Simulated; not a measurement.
Worked calculation: crystal pulling from the melt: segregation, interface stability, heat balance and point-defect regime. Computed by a small Python program that keeps every step. Command: `OMP_NUM_THREADS=1 python calculate.py 3000112 3000113 out.jsonl pull walk`. One thread of a shared host (Intel(R) Xeon(R) Processor @ 2.30GHz), about 0.01 s of CPU time with the checks. Intermediate numbers are printed to about 5 digits and carried at full precision; extremes and crossings named in words are read from the listed rows.

A dilute solute; steady pulling with a flat interface unless it is found unstable.

Inputs (values chosen for the exercise, modelled on gallium in silicon):
```
quantity                         value          unit
equilibrium coefficient k0      0.0084             -
initial melt concentration C0  1.6e+18        1/cm^3
diffusivity in the melt D      0.00015        cm^2/s
kinematic viscosity nu          0.0034        cm^2/s
crystal rotation                    30           rpm
pull rate V                        0.5        mm/min
gradient in the melt G_L            13          K/cm
solid conductivity k_S            20.2       W/(m K)
melt conductivity k_L             62.6       W/(m K)
latent heat per volume L          4160        J/cm^3
melting point T_m                 1685             K
interface energy gamma            0.39         J/m^2
frozen fraction g                 0.21             -
critical ratio xi_c               0.14  mm^2/(min K)
```

Loss from the melt surface: none.

Constants: k_B = 1.380649e-23 J/K.

## Boundary layer and effective coefficient

delta = 1.61 D^(1/3) nu^(1/6) omega^(-1/2), omega = 2 pi rpm/60; k_eff = k0/[k0 + (1 - k0) exp(-V delta/D)] (Burton, Prim and Slichter); the melt at the interface is enriched by k_eff/k0.

boundary layer delta = 187.15 micrometre

V delta/D = 0.10397

k_eff = 0.0093118

enrichment at the interface = 1.1086

k_eff has moved 0.1 % of the way from k0 to 1. A 10 % ripple of V gives striations of 1.03 % in C_s, since d ln k_eff/d ln V = (1 - k_eff) V delta/D.

## Concentration at the frozen fraction g

Axial profile: C_s = k_eff C0 (1 - g)^(k_eff - 1); bulk melt C_L = C_s/k_eff. Usable fraction: the g at which C_s has changed by 30 % from its first value (0.99 at most).

C_s = 1.8818e+16 1/cm^3

C_L = 2.0209e+18 1/cm^3

usable fraction = 0.23266

C_s rises along the crystal.

## Heat balance and the ratio V/G

k_S G_S = k_L G_L + L V; the largest rate for this G_S, with G_L = 0, is k_S G_S/L. Voronkov: the crystal grows vacancy-rich if V/G_S > xi_c and interstitial-rich if below; at fixed G_L the neutral rate solves V = xi_c G_S(V).

gradient in the solid G_S = 57.449 K/cm

largest rate = 1.67375 mm/min

V/G_S = 0.087034 mm^2/(min K)

neutral pull rate = 1.0858 mm/min

V/G_S is 0.62 xi_c: interstitials survive and can form dislocation loops. Latent heat makes up 30 % of the flux.

## Constitutional supercooling

Liquidus slope per concentration (van 't Hoff): |m| = k_B T_m^2 (1 - k0)/L. Solute gradient at the interface: G_C = (V/D) C_s (1 - k0)/k0. Constitutional supercooling sets in when |m| G_C > G_L. Critical C_s from the equality.

|m| = 9.3439e-21 K cm^3

|m| G_C = 0.11531 K/cm

critical C_s = 2.1214e+18 1/cm^3

ratio |m| G_C/G_L = 0.0088704

The interface is stable by this test, with a margin of 110.

## Morphological stability

Liquidus slope per concentration (van 't Hoff): |m| = k_B T_m^2 (1 - k0)/L. Solute gradient at the interface: G_C = (V/D) C_s (1 - k0)/k0. Constitutional supercooling sets in when |m| G_C > G_L. Mullins-Sekerka for a thick solute layer: a ripple of wave number w grows if S(w) = -Gam w^2 - G* + |m| G_C (w* - V/D)/(w* - (1 - k0) V/D) > 0, Gam = gamma T_m/L, G* = (k_S G_S + k_L G_L)/(k_S + k_L), w* = V/(2D) + sqrt((V/(2D))^2 + w^2). The critical C_s is that at which the maximum of S over w is zero.

critical C_s, Mullins-Sekerka = 3.8998e+18 1/cm^3

wavelength at onset = 1819.2 micrometre

ratio to the constitutional value = 1.8383

The full theory allows 1.84 times more solute: the weighted gradient G* replaces G_L, and capillarity and lateral diffusion help. At g the interface is stable. Caution: the onset wavelength exceeds the stirred boundary layer, so flow cuts off the solute field assumed in this theory.

## Along the crystal

Axial profile: C_s = k_eff C0 (1 - g)^(k_eff - 1); bulk melt C_L = C_s/k_eff.

Axial profile:
```
g     C_s (1/cm^3)  C_s/C_s(0)  the same for k0, no loss  C_s over constitutional limit  C_s over Mullins-Sekerka limit
0.00    1.4899e+16       1.000                     1.000                        0.00702                         0.00382
0.20    1.8585e+16       1.247                     1.248                        0.00876                         0.00477
0.40    2.4714e+16       1.659                     1.660                        0.01165                         0.00634
0.60    3.6931e+16       2.479                     2.481                        0.01741                         0.00947
0.75    5.8831e+16       3.949                     3.954                        0.02773                         0.01509
0.85    9.7587e+16       6.550                     6.561                        0.04600                         0.02502
0.92    1.8191e+17      12.209                    12.238                        0.08575                         0.04665
0.97    4.8068e+17      32.262                    32.366                        0.22658                         0.12326
```

C_s changes by a factor 32.3 up to g = 0.97, against 32.4 for k0 without loss. Neither limit is reached.

Checks made by the program: the striation formula against a difference (relative difference below 1e-10).
